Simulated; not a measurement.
Thermal stress, cracking, delamination and buckling of a thin film; Griffith cracks and misfitting inclusions. Changing the flaw half length a. Computed by a small Python program. Command: `OMP_NUM_THREADS=1 python calculate.py 3011315 3011316 out.jsonl filmcrack sweep`. One thread of a shared host (Intel(R) Xeon(R) Processor @ 2.30GHz), about 0.03 s of CPU time with the checks.

Isotropic linear elasticity; the substrate is much thicker than the film; stress is positive in tension.

Inputs (values chosen for the exercise, modelled on a GaN film on silicon): substrate Young's modulus E_s = 167 GPa; substrate Poisson ratio nu_s = 0.26; substrate surface energy gamma_s = 1.9 J/m^2.

Method. Through crack of length 2a in plane strain: K_Ic = sqrt(2 gamma_s E_s/(1 - nu_s^2)); fracture stress = K_Ic/sqrt(pi a). An edge crack of depth a has K larger by 1.1215.

One run for each value:
```
flaw half length a (micrometre)  fracture stress, inner crack (MPa)  fracture stress, edge crack (MPa)
0.01                                                         4654.5                             4150.3
0.032                                                        2602.0                             2320.1
0.1                                                          1471.9                             1312.4
0.32                                                          822.8                              733.7
1                                                             465.5                              415.0
3.2                                                           260.2                              232.0
10                                                            147.2                              131.2
32                                                             82.3                               73.4
100                                                            46.5                               41.5
```

What does the table show, and why?

Over the rows, fracture stress, inner crack (MPa) falls from 4650 to 46.5 (exponent d ln y / d ln x about -0.50 throughout); fracture stress, edge crack (MPa) falls from 4150 to 41.5 (exponent d ln y / d ln x about -0.50 throughout). The exponent of fracture stress, inner crack stays at -0.50: Griffith's law.
